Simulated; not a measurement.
# Leg parameters from the data-sheet maxima

Question. A cooler leg with hot side Th reaches dT,max = Z Tc^2/2, Tc = Th - dT,max, Z = S^2/(R K), at the current S Tc/R and the voltage S Th. Find S, R, Z and K.

Values chosen for this exercise:
```
symbol,value,unit,meaning
Th,300,K,hot-side temperature
```

dT,max = 133.35470 K
current at dT,max = 2.9396232 A
voltage at dT,max = 58.8 mV

Solution. S = V/Th, R = S Tc/I, Z = 2 dT,max/Tc^2 and K = S^2/(R Z).

S = 196 uV/K
R = 11.1 mohm
Z = 9.60 x 1e-3 1/K
K = 0.360 mW/K

Numbers from a small program (`OMP_NUM_THREADS=1 python calculate.py 2800127 2800128 out.jsonl`; about 0.01 s on one thread of a shared Intel Xeon 2.30GHz).
